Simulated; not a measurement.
Changing the temperature T: Ellingham lines: oxide stability, oxygen pressures, gas ratios and reactions at interfaces. Computed by a small Python program. Command: `OMP_NUM_THREADS=1 python calculate.py 3010326 3010327 out.jsonl elling sweep`. One thread of a shared host (Intel(R) Xeon(R) Processor @ 2.30GHz), about 0.01 s of CPU time with the checks.

dG = dH - T dS with constant dH and dS, pure solids at unit activity unless said otherwise, pressures in bar. The gas reaction is 2 H2 + O2 -> 2 H2O. Melting, changes of phase, lower oxides and carbides, which would bend or add lines, are left out.

Inputs (values chosen for the exercise, modelled on HfO2 (oxide 1) and Ta2O5 (oxide 2)):
```
quantity                                      value       unit
dH of oxide 1                                 -1156  kJ/mol O2
dS of oxide 1                                  -194  J/(mol K)
dH of oxide 2                                -805.6  kJ/mol O2
dS of oxide 2                                  -165  J/(mol K)
dH of the gas reaction                         -492  kJ/mol O2
dS of the gas reaction                         -110  J/(mol K)
metal atoms per O2 in oxide 1, n                  1          -
activity of metal 1 in an alloy                0.02          -
gas ratio supplied, reducing over oxidising      71          -
dH of 2 C + O2 -> 2 CO                         -223  kJ/mol O2
dS of 2 C + O2 -> 2 CO                          175  J/(mol K)
```

Reactions per mole of O2: Hf + O2 -> oxide 1; 4/5 Ta + O2 -> oxide 2. Gas buffer: H2/H2O.

Constants: R = 8.314462618 J/(mol K).

Method:
- dG = dH - T dS; metal and oxide coexist at log10 p(O2) = dG/(R T ln 10).
- Metal 2 + oxide 1 -> metal 1 + oxide 2 has dG_x = dG_2 - dG_1 per mole of O2 moved. With metal 1 dissolved at activity a the reaction gains n R T ln a; it is at equilibrium for log10 a* = -dG_x/(n R T ln 10). The lines cross at T_x = (dH_2 - dH_1)/(dS_2 - dS_1).
- log10 p(O2) of the gas = dG_gas/(R T ln 10) - 2 log10(ratio); an oxide is in equilibrium with the ratio log10 r* = (dG_gas - dG_oxide)/(2 R T ln 10).
- With r* the gas ratio in equilibrium with oxide 1 (a higher ratio reduces it), r* = ratio at T_r = (dH_gas - dH_1)/(dS_gas - dS_1 + 2 R ln ratio), given only if between 300 and 2500 K. Carbon reduces oxide 1 at 1 bar of CO above T_C = (dH_C - dH_1)/(dS_C - dS_1); log10 p(CO) at T = (dG_1 - dG_C)/(2 R T ln 10).

One run for each value; columns: (1) temperature T (K); (2) log10 p(O2) of oxide 1; (3) log10 p(O2) of oxide 2; (4) log10 p(O2) of the gas; (5) log10 r* of oxide 1; (6) log10 a*; (7) log10 p(CO):
```
(1)       (2)      (3)      (4)     (5)      (6)      (7)
500   -110.63  -75.540  -49.355  32.489  -35.091  -39.097
638    -84.51  -57.337  -38.237  24.987  -27.173  -28.556
775    -67.78  -45.677  -31.117  20.182  -22.102  -21.804
912    -56.08  -37.521  -26.135  16.821  -18.554  -17.081
1190   -40.61  -26.742  -19.553  12.379  -13.866  -10.839
1320   -35.61  -23.260  -17.426  10.944  -12.351   -8.823
1460   -31.22  -20.203  -15.559   9.684  -11.021   -7.053
1600   -27.61  -17.681  -14.019   8.645   -9.924   -5.592
```

Give the missing row, temperature T (K) = 1050.

Computed row; columns: (1) temperature T (K); (2) log10 p(O2) of oxide 1; (3) log10 p(O2) of oxide 2; (4) log10 p(O2) of the gas; (5) log10 r* of oxide 1; (6) log10 a*; (7) log10 p(CO):
```
(1)      (2)      (3)      (4)     (5)      (6)      (7)
1050  -47.37  -31.457  -22.432  14.322  -15.916  -13.570
```

Interpolating between the two neighbouring rows (linearly) misses most in log10 p(CO), by 3.0 %. Over the rows, log10 p(O2) of oxide 1 rises from -111 to -27.6; log10 p(O2) of oxide 2 rises from -75.5 to -17.7; log10 p(O2) of the gas rises from -49.4 to -14.0. Against 1/T, log10 p(O2) of oxide 1 is a straight line of slope dH/(R ln 10) = -60380 K.

Caution (all rows): T_C lies far above the range where constant dH and dS hold.

Extremes, crossings and ranges named in words are read from the listed rows.
